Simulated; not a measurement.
Changing the temperature T: heavy doping: band filling, gap narrowing, band tails and the effective intrinsic density. Computed by a small Python program. Command: `OMP_NUM_THREADS=1 python calculate.py 3018126 3018127 out.jsonl gapnarrow sweep`. One thread of a shared host (Intel(R) Xeon(R) Processor @ 2.30GHz), about 0.04 s of CPU time with the checks.

An n-type crystal above its Mott density, with all dopants ionised: n = N_D - N_A, ionised centres N_I = N_D + N_A. Valleys are taken as spherical with mass m_e.

Inputs (values chosen for the exercise, modelled on InP): gap E_g = 1.34 eV; electron mass m_e = 0.079 m_0; valleys M_c = 1; hole mass m_h = 0.608 m_0; dielectric constant eps = 12.1; donor density N_D = 1.5e+18 cm^-3; compensation ratio N_A/N_D = 0.3.

Conduction band: parabolic.

Constants: a_0 = 0.529177210903 angstrom; Ry = 13.605693123 eV; k_B = 8.617333262e-05 eV/K; hbar^2/(2 m_0) = 3.80998212 eV angstrom^2; e = 1.602176634e-19 C; eps_0 = 8.8541878128e-12 F/m; e^2/(4 pi eps_0) = 14.39964548 eV angstrom.

Method:
- n = N_D (1 - ratio); Ry* = Ry m_e/eps^2, a* = a_0 eps/m_e; r_s = (3/(4 pi n))^(1/3)/a*; k_F = (3 pi^2 n/M_c)^(1/3); Mott density (0.26/a*)^3.
- n = M_c (1/(2 pi^2)) (m_e/(hbar^2/2m_0))^(3/2) int sqrt(E) f dE, f = 1/(1 + exp((E - E_F)/k_B T)); trapezoid rule in t = sqrt(E/k_B T), step 0.02 up to 12; E_F by bisection from the band edge.
- At T = 0, E_F = (hbar^2/2m_0) k_F^2/m_e; dn/dE_F uses f (1 - f)/k_B T in place of f.
- Screening: q^2 = (e/(eps eps_0)) dn/dE_F. Exchange lowers the conduction band by (1/pi) k_F e^2/(4 pi eps_0 eps) (T = 0 Hartree-Fock at k_F, taken as a rigid shift). Screening raises the valence band by (q/2) e^2/(4 pi eps_0 eps) (static Coulomb hole). The narrowing is the sum; electron correlation and carrier-ion shifts are left out. Root-mean-square potential of randomly placed ions: V_rms = (e^2/(4 pi eps_0 eps)) sqrt(2 pi N_I/q).
- Absorption edge of a direct gap, from the valence band at k_F (T = 0 value) to the Fermi level: E_g - narrowing + E_F + (hbar^2/2m_0) k_F^2/m_h, k_F = (3 pi^2 n)^(1/3); the shift is the edge less E_g. n p/n_i^2 = exp(narrowing/k_B T) x (n/N) exp(-E_F/k_B T), N being the limit of n exp(-E_F/k_B T) far below the edge (taken at E_F = -12 k_B T); apparent narrowing = k_B T ln(n p/n_i^2).

One run for each value; columns: (1) temperature T (K); (2) E_F above the band edge (meV); (3) screening length 1/q (angstrom); (4) apparent narrowing (meV); (5) gap narrowing (meV):
```
(1)     (2)     (3)      (4)     (5)
60   47.214  45.225  -6.3871  25.068
83   46.765  45.464  -3.4485  24.999
120  45.673  46.079  -0.0841  24.824
160  43.925  47.047   2.3700  24.559
220  40.170  48.924   4.7359  24.073
```

What does the table show, and why?

Over the rows, E_F above the band edge (meV) falls from 47.2 to 40.2 (exponent d ln y / d ln x -0.029 between the first rows and -0.28 between the last); screening length 1/q (angstrom) rises from 45.2 to 48.9 (exponent d ln y / d ln x 0.016 between the first rows and 0.12 between the last); apparent narrowing (meV) rises from -6.39 to 4.74. At the low end the exponent of screening length 1/q is 0.02, close to 0: degenerate screening does not depend on T.  Left out: 310, 430, 600 (E_F is less than 2 k_B T above the edge).

Caution (all rows): the screening length is well below a*, where static Thomas-Fermi screening overstates the Coulomb hole.
